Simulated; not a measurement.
Sublimation growth of silicon carbide: vapour species, transport through an inert gas, growth rate and heat balance. Changing the source less seed temperature. Computed by a small Python program. Command: `OMP_NUM_THREADS=1 python calculate.py 3121159 3121160 out.jsonl pvt sweep`. One thread of a shared host (Intel(R) Xeon(R) Processor @ 2.30GHz), about 0.01 s of CPU time with the checks.

One-dimensional transport from source to seed; both surfaces are in equilibrium with SiC and carbon. Silicon is in excess in the vapour, so the carbon flux sets the growth. Molar volume of SiC 12.47 cm^3/mol; masses 28.09, 68.18 and 52.11 g/mol for Si, Si2C and SiC2.

Inputs (values chosen for the exercise, of the order of those over SiC in contact with graphite): A(Si) = 12.8; B(Si) = 27500 K; A(Si2C) = 14.89; B(Si2C) = 34230 K; A(SiC2) = 15.09; B(SiC2) = 34110 K; seed temperature T = 2350 K; gap L = 2.8 cm; inert gas pressure p = 8400 Pa; diffusivity at 273 K and 1e5 Pa = 0.16 cm^2/s; temperature exponent of D = 1.8; sticking coefficient alpha = 1; thermal conductivity of the crystal = 0.22 W/(cm K); heat released per mole of SiC = 560 kJ/mol; boule length = 3.7 cm.

Constants: k_B = 1.380649e-23 J/K; u = 1.6605390666e-27 kg; N_A = 6.02214076e+23 1/mol.

Method:
- log10(p_i/Pa) = A_i - B_i/T.
- Si/C = (p_Si + 2 p_Si2C + p_SiC2)/(p_Si2C + 2 p_SiC2); the carbon carried is p_Si2C + 2 p_SiC2.
- D = D0 (T_m/273)^n (1e5/p) at the mean temperature T_m. Flux of species i: J_i = (p_source - p_seed)/(R_d + R_i), R_d = k_B T_m L/D, R_i = 2 sqrt(2 pi m_i k_B T_m)/alpha for the two surfaces. Growth rate = (J_Si2C + 2 J_SiC2) V_m/N_A.
- Excess silicon = (J_Si + 2 J_Si2C + J_SiC2)/(J_Si2C + 2 J_SiC2) - 1.
- The heat of growth q = rate x heat/V_m must flow back through the boule and raises its face by q h/k. With the back of the boule held at T, the face sits at T + x where x = q(T + x, dT - x) h/k; other heat flows are left out.

One run for each value; columns: (1) source less seed temperature (K); (2) growth rate (mm/h); (3) rate with self-heating (mm/h); (4) ratio of carbon carried, source over seed:
```
(1)          (2)        (3)    (4)
5.0    5.325e-04  5.313e-04   1.07
8.7    9.506e-04  9.486e-04   1.13
15.0   1.713e-03  1.709e-03   1.24
27.0   3.356e-03  3.349e-03   1.46
47.0   6.753e-03  6.738e-03   1.93
82.0   1.531e-02  1.528e-02   3.09
140.0  4.113e-02  4.104e-02   6.56
250.0  1.803e-01  1.800e-01  24.93
```

Over the rows, growth rate (mm/h) rises from 5.32e-4 to 0.180 (exponent d ln y / d ln x 1.0 between the first rows and 2.5 between the last); rate with self-heating (mm/h) rises from 5.31e-4 to 0.180 (exponent d ln y / d ln x 1.0 between the first rows and 2.5 between the last); ratio of carbon carried, source over seed rises from 1.07 to 24.9 (exponent d ln y / d ln x 0.095 between the first rows and 2.3 between the last). At the low end the exponent of growth rate is 1.05, close to 1: a small driving force.
